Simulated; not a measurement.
What moves the results: finite square well with mass mismatch (envelope functions). A value that a table varies takes the place of the one given here.

A square well of width L and depth V0, mass mw inside and mb outside, energies from the bottom of the well, c = hbar^2/2m0. k = sqrt(mw E/c), kappa = sqrt(mb (V0 - E)/c). psi and psi'/m are continuous at the walls (BenDaniel-Duke), so level n solves k L + 2 atan[(k/mw)/(kappa/mb)] = n pi.

Non-parabolic bands: mw is replaced by mw (1 + alpha_w E) and mb by mb (1 - alpha_b (V0 - E)), in k, kappa and the matching condition alike.

Constants: hbar^2/2m0 = 3.80998211 eV angstrom^2.

Inputs chosen for the exercise (near those of a GaAs well in AlAs, Gamma valley only: the X edge of AlAs, about 0.2 eV up, is left out; not measured data):

| symbol | value | unit | meaning |
|---|---|---|---|
| V0 | 1.014 | eV | barrier height |
| mw | 0.068 | m0 | mass in the well |
| mb | 0.151 | m0 | mass in the barrier |
| Ls | (12, 15, 18, 23, 29, 36, 45) | angstrom | widths |
| L | 89 | angstrom | well width |
| alpha_w | 0.56 | 1/eV | non-parabolicity in the well |
| alpha_b | 0.3 | 1/eV | non-parabolicity in the barrier |

## Width of the well

Levels against L, beside the infinite well E1(hard) = c (pi/L)^2/mw; Pb is the probability of level 1 in the barriers; a dash marks an unbound level.

Levels:

| L (angstrom) | bound levels | E1 (eV) | E2 (eV) | E1(hard) (eV) | Pb |
|---|---|---|---|---|---|
| 12 | 1 | 0.5208 | - | 3.8402 | 0.318 |
| 15 | 1 | 0.4338 | - | 2.4577 | 0.240 |
| 18 | 1 | 0.3667 | - | 1.7067 | 0.187 |
| 23 | 1 | 0.2852 | - | 1.0453 | 0.129 |
| 29 | 2 | 0.2192 | 0.8846 | 0.6575 | 0.088 |
| 36 | 2 | 0.1678 | 0.6919 | 0.4267 | 0.059 |
| 45 | 2 | 0.1248 | 0.5141 | 0.2731 | 0.039 |

The infinite well overestimates E1 by a factor 7.37 at 12 angstrom and 2.19 at 45 angstrom. The local exponent d ln E1/d ln L goes from -0.82 (first two rows) to -1.33 (last two), towards the -2 of hard walls, as Pb falls from 0.318 to 0.039. E2 - E1 is largest at 29 angstrom of the widths listed. Non-parabolicity, which grows with the level, already counts at a few tenths of an eV, and levels above about 0.5 eV lie beyond a parabolic band.

## Levels of description

The same well five ways. mb = mw: the barrier takes the mass of the well. psi' continuous: kappa holds mb but the condition drops the masses, k L + 2 atan(k/kappa) = n pi. The last column is measured against BenDaniel-Duke.

Levels (eV):

| model | E1 | E2 | E3 | E1 - E1(BDD) (meV) |
|---|---|---|---|---|
| infinite walls | 0.0698 | 0.2793 | 0.6283 | 24.9 |
| mb = mw | 0.0511 | 0.2029 | 0.4491 | 6.2 |
| BenDaniel-Duke | 0.0449 | 0.1816 | 0.4133 | 0.0 |
| psi' continuous | 0.0562 | 0.2219 | 0.4852 | 11.3 |
| non-parabolic | 0.0469 | 0.1775 | 0.3691 | 2.0 |

Hard walls put E1 24.9 meV too high. Ignoring the mass step moves it by +6.2 meV and the wrong matching by +11.3 meV: with mb/mw = 2.22, continuity of psi'/m lets the slope outside be 2.22 times the slope inside, which acts like a softer wall. Non-parabolicity shifts E1 by +2.0 meV, the balance of a heavier mass in the well, which lowers it, and a lighter mass deep in the barrier, which hardens the wall. Among the finite wells the largest departure in E1 is that of the model 'psi' continuous'.

## What each parameter does

Parabolic bands. Pb is the probability of level 1 in the barriers, (A^2/kappa)/(A^2/kappa + L/2 + sin(kL)/(2k)) with A = cos(kL/2). Each row changes one parameter from the base and keeps the others.

Results:

| case | E1 (eV) | bound levels | Pb | V0 - E1 (eV) |
|---|---|---|---|---|
| base | 0.0449 | 4 | 0.0086 | 0.9691 |
| L = 80 angstrom | 0.0533 | 4 | 0.0111 | 0.9607 |
| V0 = 1.166 eV | 0.0461 | 5 | 0.0073 | 1.1199 |
| mw = 0.0612 m0 | 0.0479 | 4 | 0.0099 | 0.9661 |
| mb = 0.1888 m0 | 0.0430 | 4 | 0.0089 | 0.9710 |

The largest shifts from the base row, up to three for each result and ties (the steps differ in size, so this ranks the rows, not the parameters). E1 (eV): L +0.0083, mw +0.0030, mb -0.0019. bound levels: V0 +1; unchanged at the printed digits by L, mw and mb. Pb: L +0.0025, V0 -0.0013, mw +0.0013. V0 - E1 (eV): V0 +0.1508, L -0.0083, mw -0.0030.

Computed by a small Python program: `OMP_NUM_THREADS=1 python calculate.py 1250204 1250205 out.jsonl` (the numbers bound the seed that draws the inputs); one thread of a shared host (Intel(R) Xeon(R) Processor @ 2.30GHz), about 0.01 s for the whole set of steps.
